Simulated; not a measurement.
# Repeaters on a long line

k repeaters of size h (resistance R0/h, input and output capacitance h C0 each) cut the line into k parts: t = k [0.69 (R0/h)(c Lr/k + 2 h C0) + 0.38 r c (Lr/k)^2 + 0.69 r (Lr/k) h C0]. The best size is h = sqrt(R0 c/(r C0)) for any k. Switched capacitance c Lr + 2 k h C0.

Values chosen for this exercise: resistance of a unit repeater R0 = 21000 ohm; input capacitance of a unit repeater C0 = 0.13 fF; length of the long line Lr = 300 um.

r = 467.340 ohm/um
c = 0.182632 fF/um

The same in every row: best h = 7.945.

Repeaters on a long line:
```
k	t at best h (ps)	t at h/2 (ps)	capacitance at best h (fF)	capacitance at h/2 (fF)
1	3123	3173	56.86	55.82
4	944.7	994.6	63.05	58.92
8	594.9	644.8	71.32	63.05
14	461.1	511.0	83.71	69.25
21	418.0	467.9	98.17	76.48
28	409.6	459.5	112.6	83.71
39	421.6	471.6	135.4	95.07
56	462.9	512.9	170.5	112.6
84	551.1	601.0	228.3	141.6
```

What does the table show?

The delay goes from 3120 through a minimum of 410 (at k = 28 among the rows listed) to 551 ps; the continuous optimum is k = Lr sqrt(0.38 r c/(1.38 R0 C0)) = 27.8. At the best row, halving their size costs 12.2 % in delay and saves 25.7 % of the switched capacitance.

A small program, about 0.01 s, one thread, Intel Xeon 2.30GHz (shared host): `OMP_NUM_THREADS=1 python calculate.py 2100061 2100062 out.jsonl`
